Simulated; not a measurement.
Inside a calculation. Model: competing polymorphs of an oxide film: bulk, surface, grain-boundary, dopant and field terms. Computed by a small Python program that keeps every step. Command: `OMP_NUM_THREADS=1 python calculate.py 3014848 3014849 out.jsonl polymorph walk`. One thread of a shared host (Intel(R) Xeon(R) Processor @ 2.30GHz), about 0.01 s of CPU time with the checks. Intermediate numbers are printed to about 5 digits and carried at full precision; extremes and crossings named in words are read from the listed rows.

Phases: monoclinic m (reference), polar orthorhombic o, tetragonal t. Free energies per formula unit (f.u.); 1 J/m^2 x angstrom^3/nm = 6.241509 meV.

Inputs (values chosen for the exercise, of the order of those of hafnia and zirconia):

| quantity | value | unit |
|---|---|---|
| energy of the polar phase o over m | 55.6 | meV/f.u. |
| energy of the tetragonal phase t over m | 136 | meV/f.u. |
| entropy of o over m | 0.0078 | meV/(f.u. K) |
| entropy of t over m | 0.056 | meV/(f.u. K) |
| surface energy of m | 2.61 | J/m^2 |
| surface energy of o | 2.2 | J/m^2 |
| surface energy of t | 2.09 | J/m^2 |
| grain-boundary energy over surface energy | 0.57 | - |
| volume per formula unit Omega | 33.8 | angstrom^3 |
| film thickness h | 17 | nm |
| grain radius R | 16 | nm |
| temperature T | 900 | K |
| dopant content x | 3.7 | % |
| shift of o per % of dopant | -7.8 | meV/f.u. |
| shift of t per % of dopant | -19 | meV/f.u. |
| polarisation of o | 54 | microcoulomb/cm^2 |
| field E | 2.9 | MV/cm |
| width sigma of ln R | 0.43 | - |
| interlayer thickness (SiO2) | 0.78 | nm |

Geometry: columnar grains in a film.

permittivities of m, o, t: 18  29  42

## Bulk terms

Bulk term b = H - T S + (shift) x, zero for m. The undoped bulk turns from m to t at T = H_t/S_t.

b (meV/f.u.): m 0.00, o 19.72, t 15.30

bulk m-t temperature = 2428.6 K

## Free energies of the grain

Area per volume: A = 2/h + f_b/R (two free faces; the side wall 2/R is shared by two grains and carries f_b gamma); G = b + gamma Omega A.

area per volume A = 0.15327 1/nm

G less G(m) (meV/f.u.): m 0.0000, o 6.4628, t -1.5141

G(o) - G(m) = 6.4628 meV/f.u.

G(t) - G(o) = -7.9768 meV/f.u.

The lowest phase is t, by 1.5 meV/f.u. over m, whereas the bulk terms alone favour m. Caution: this is an equilibrium ranking; real films often keep the phase that nucleates first on cooling from t.

## Crossing points

With G = b + gamma Omega A (b the bulk free energy per formula unit, A the area per volume), two phases i, j cross at A_ij = (b_j - b_i)/(Omega (gamma_i - gamma_j)); o has a window only if A_mo < A_ot.

A_mo = 0.22799 1/nm

A_ot = -0.19047 1/nm

A_mt = 0.13947 1/nm

o has no window: the sequence goes from m to t at A = 0.139 1/nm.

## Phase shares in a spread of grain sizes

Grain radii are log-normal by volume with median R and width sigma; the share with A above A* is that with radius below R*, R* = f_b/(A* - 2/h) (all grains if A* <= 2/h), share = (1/2) erfc[-ln(R*/R)/(sqrt 2 sigma)]. Effective permittivity of a layer of thickness h built of such grains, taken in parallel: sum of share x eps; EOT = interlayer + 3.9 h/eps.

volume shares: m 0.12721, o 0.00000, t 0.87279

share of o = 0

effective permittivity = 38.947

equivalent oxide thickness = 2.4823 nm

The spread of sizes mixes the phases: 13 % of the volume is not in the majority phase.

## A field

The polar phase gains -P E Omega (1 microcoulomb/cm^2 x MV/cm x angstrom^3 = 0.006241509 meV); the dielectric term -(1/2) eps_0 (eps - 1) E^2 Omega is left out. Where t lies below o, o is reached at E_up = [G(o) - G(t)]/(P Omega), else 0.

gain P E Omega = 33.037 meV/f.u.

G(t) - G(o) in the field = 25.060 meV/f.u.

crossing field E_up = 0.70021 MV/cm

The field switches t to o, which returns to t when it is removed: antiferroelectric-like double loops.

## Thickness series

Bulk term b = H - T S + (shift) x, zero for m. The median radius is held at R.

Against thickness:

| h (nm) | A at R (1/nm) | share m | share o | share t | eps | EOT (nm) |
|---|---|---|---|---|---|---|
| 3 | 0.70229 | 0.00000 | 0 | 1.0000 | 42.000 | 1.0586 |
| 4 | 0.53563 | 0.00000 | 0 | 1.0000 | 42.000 | 1.1514 |
| 6 | 0.36896 | 0.00000 | 0 | 1.0000 | 42.000 | 1.3371 |
| 8 | 0.28563 | 0.00000 | 0 | 1.0000 | 42.000 | 1.5229 |
| 11 | 0.21744 | 0.00000 | 0 | 1.0000 | 42.000 | 1.8014 |
| 15 | 0.16896 | 0.00002 | 0 | 1.0000 | 41.999 | 2.1729 |
| 22 | 0.12653 | 0.76436 | 0 | 0.2356 | 23.655 | 4.4071 |
| 35 | 0.09277 | 0.97429 | 0 | 0.0257 | 18.617 | 8.1120 |

From 3 to 35 nm the share of t goes from 1.00 to 0.03 and that of m from 0.00 to 0.97; o stays under 2 %. A at the median radius runs from 0.702 down to 0.093 1/nm, against the crossings A_mo = 0.228, A_ot = -0.190 and A_mt = 0.139; the majority phase is t in the thinnest film and m in the thickest.

## Dopant series

The formulas are those given above.

Against dopant content:

| x (%) | A_mo (1/nm) | A_ot (1/nm) | share m | share o | share t |
|---|---|---|---|---|---|
| 0.0 | 0.56165 | 1.5953 | 1.00000 | 2.2194e-09 | 0.0000 |
| 1.0 | 0.47147 | 1.1126 | 1.00000 | 4.6737e-08 | 0.0000 |
| 2.0 | 0.38129 | 0.6300 | 1.00000 | 1.6212e-06 | 0.0000 |
| 3.0 | 0.29112 | 0.1474 | 0.99939 | 0 | 0.0006 |
| 4.0 | 0.20094 | -0.3353 | 0.00000 | 0 | 1.0000 |
| 5.0 | 0.11076 | -0.8179 | 0.00000 | 0 | 1.0000 |
| 6.5 | -0.02451 | -1.5418 | 0.00000 | 0 | 1.0000 |
| 8.0 | -0.15978 | -2.2658 | 0.00000 | 0 | 1.0000 |
| 10.0 | -0.34014 | -3.2311 | 0.00000 | 0 | 1.0000 |

The dopant lowers t by 19 and o by 7.8 meV per %, so A_ot falls faster than A_mo. The share of o stays under 2 % at every content listed. t holds the majority from x = 4 % on.

Checks made by the program: equal free energies at A_mt (relative difference below 1e-10).
